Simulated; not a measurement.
Six-band k.p model of the valence band of a wurtzite crystal: sweeps and comparisons. A value that a table varies takes the place of the one given here.

At k = 0: E1 = D1c + D2c + Te + Le (pure HH); E2, E3 = Le + u +/- sqrt(u^2 + 2 D3c^2), u = (D1c - D2c + Te)/2, D1c = Dcr, D2c = D3c = Dso/3. The weight of LH in state 2 is fL = (E2 - Le)^2/((E2 - Le)^2 + 2 D3c^2). Relative strengths of transitions to the conduction band: for E perpendicular to c (TE) 1/2, fL/2, (1 - fL)/2; for E along c (TM) 0, 1 - fL, fL, with one momentum element for both directions.

Strain of a c-plane layer: exx = eyy = e_par, ezz = -2 (C13/C33) e_par; Le = D1 ezz + D2 (exx + eyy), Te = D3 ezz + D4 (exx + eyy).

Conduction edge: Ec = (top of the unstrained valence band) + Eg + (a1 + D1) ezz + (a2 + D2)(exx + eyy).
Constants: kB = 8.617333262e-05 eV/K.

Parameters, chosen for this exercise (near those of GaN; shifted at random, so the results belong to these values and not to a real crystal):
- Dcr = 0.0133 eV (crystal-field splitting)
- Dso = 0.0171 eV (spin-orbit splitting)
- Eg = 3.521 eV (direct gap at Gamma from the top of the unstrained valence band)
- a1 = -4.92 eV (gap potential along c)
- a2 = -10.85 eV (gap potential in the plane)
- D1 = -3.76 eV
- D2 = 4.29 eV
- D3 = 7.81 eV
- D4 = -4.22 eV
- C13 = 110 GPa
- C33 = 393 GPa
- T = 200 K (temperature)
- e_par = -0.0075 (exx = eyy of a c-plane layer)

## Strain and the order of the valence edges

Edges from the unstrained top. Degree of polarisation (TE - TM)/(TE + TM), each state weighted by exp(E/kT) alone (equal densities of states).

Results:

| e_par (%) | E1 (meV) | E2 (meV) | E3 (meV) | fL | lowest transition (eV) | polarisation |
|---|---|---|---|---|---|---|
| -1.20 | 25.5 | 14.5 | -147.6 | 0.998 | 3.5946 | 0.996 |
| -0.90 | 19.1 | 8.3 | -115.7 | 0.996 | 3.5762 | 0.993 |
| -0.60 | 12.8 | 2.1 | -83.9 | 0.991 | 3.5578 | 0.978 |
| -0.30 | 6.4 | -3.6 | -52.4 | 0.972 | 3.5394 | 0.884 |
| 0.00 | 0.0 | -6.3 | -24.1 | 0.713 | 3.5210 | 0.352 |
| 0.30 | -6.4 | 15.0 | -19.8 | 0.057 | 3.4812 | -0.603 |
| 0.60 | -12.8 | 46.0 | -25.1 | 0.013 | 3.4254 | -0.939 |
| 0.90 | -19.1 | 77.8 | -31.1 | 0.006 | 3.3689 | -0.989 |
| 1.20 | -25.5 | 109.7 | -37.4 | 0.003 | 3.3122 | -0.996 |

How do the results move?

E1 = E2 requires Dcr + Te = 0, which here falls at e_par = 0.10 %, inside the sweep: state 1 is on top for smaller e_par and state 2 beyond. The polarisation goes from +1.00 to -1.00 and changes sign between 0.00 and 0.30 %; the lowest transition moves by -118 meV per 1 % on average.

## Crystal field against spin-orbit coupling

No strain; Dcr is varied.

Results:

| Dcr (meV) | Dcr/Dso | E1 (meV) | E2 (meV) | E3 (meV) | E1 - E2 (meV) | E1 - E3 (meV) | fL |
|---|---|---|---|---|---|---|---|
| -45.6 | -2.67 | -39.9 | 1.2 | -52.5 | -41.1 | 12.6 | 0.023 |
| -22.8 | -1.33 | -17.1 | 2.1 | -30.6 | -19.2 | 13.5 | 0.065 |
| -11.4 | -0.67 | -5.7 | 3.2 | -20.3 | -8.9 | 14.6 | 0.136 |
| -5.7 | -0.33 | 0.0 | 4.2 | -15.6 | -4.2 | 15.6 | 0.211 |
| 0.0 | 0.00 | 5.7 | 5.7 | -11.4 | 0.0 | 17.1 | 0.333 |
| 5.7 | 0.33 | 11.4 | 8.1 | -8.1 | 3.3 | 19.5 | 0.500 |
| 11.4 | 0.67 | 17.1 | 11.4 | -5.7 | 5.7 | 22.8 | 0.667 |
| 22.8 | 1.33 | 28.5 | 20.3 | -3.2 | 8.2 | 31.7 | 0.864 |
| 45.6 | 2.67 | 51.3 | 41.5 | -1.6 | 9.8 | 52.9 | 0.964 |

How do the results move?

At Dcr = 0 the cubic pattern returns: E1 = E2, E3 lies Dso = 17.1 meV lower and fL = 0.333 (1/3). For large positive Dcr, E1 - E2 tends to 2 Dso/3 = 11.4 meV (last row 9.8) and state 2 turns LH-like; for negative Dcr state 2 rises to the top and turns CH-like (98 % in the first row). In every row the two splittings add up to Dcr + Dso and multiply to (2/3) Dcr Dso.

## What each parameter does

Splittings at k = 0 under the strain, fL and the lowest transition. Each row changes one parameter from the base and keeps the others.

Results:

| case | E1 - E2 (meV) | E1 - E3 (meV) | fL | lowest transition (eV) |
|---|---|---|---|---|
| base | 10.78 | 115.71 | 0.9941 | 3.5670 |
| C13 = 132 GPa | 10.81 | 122.23 | 0.9947 | 3.5563 |
| D4 = -5.064 eV | 10.84 | 128.31 | 0.9953 | 3.5543 |
| a1 = -3.936 eV | 10.78 | 115.71 | 0.9941 | 3.5711 |
| e_par = -0.009 | 10.87 | 134.83 | 0.9958 | 3.5762 |
| C33 = 314.4 GPa | 10.82 | 123.87 | 0.9949 | 3.5536 |
| Dso = 0.01368 eV | 8.72 | 114.35 | 0.9963 | 3.5670 |
| D1 = -3.008 eV | 10.78 | 115.71 | 0.9941 | 3.5670 |
| Dcr = 0.01596 eV | 10.79 | 118.36 | 0.9944 | 3.5670 |

What can be read from the table?

The largest shifts from the base row, up to three for each result and ties (the steps differ in size, so this ranks the rows, not the parameters). E1 - E2 (meV): Dso -2.05, e_par +0.10, D4 +0.07; unchanged at the printed digits by a1 and D1. E1 - E3 (meV): e_par +19.12, D4 +12.59, C33 +8.15; unchanged at the printed digits by a1 and D1. fL: Dso +0.0022, e_par +0.0017, D4 +0.0012; unchanged at the printed digits by a1 and D1. lowest transition (eV): C33 -0.0134, D4 -0.0127, C13 -0.0107; unchanged at the printed digits by Dso, D1 and Dcr. D1 and D2 shift all valence edges and the conduction edge alike, so they drop out of splittings and transitions.

Run: a small program, `OMP_NUM_THREADS=1 python calculate.py 1051472 1051473 out.jsonl`; Intel(R) Xeon(R) Processor @ 2.30GHz, one thread, shared host; about 0.01 s of CPU time with all checks.
